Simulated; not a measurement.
Capacitances from the charging energies.

Inverse problem. A double dot with total capacitances C1, C2 and mutual capacitance Cm has EC1 = q^2 C2/(C1 C2 - Cm^2), EC2 = q^2 C1/(C1 C2 - Cm^2), ECm = q^2 Cm/(C1 C2 - Cm^2). Find C1, C2 and Cm.

Constants: q = 1.602176634e-19 C. Results are converted to the units shown.

EC1, EC2 and ECm (meV): [4.2582757, 3.1232783, 0.50480515]

Solution. The capacitance matrix is q^2 times the inverse of the energy matrix.

C1 = 38.4 aF
C2 = 52.3 aF
Cm = 6.20 aF

A small program, about 0.01 s, one thread, Intel Xeon 2.30GHz (shared host): `OMP_NUM_THREADS=1 python calculate.py 2470047 2470048 out.jsonl`

Time and hardware: the run behind this took under 0.01 s (wall time) on one thread of Intel Xeon at 2.3 GHz. The machine was shared with other jobs, which can slow a run.
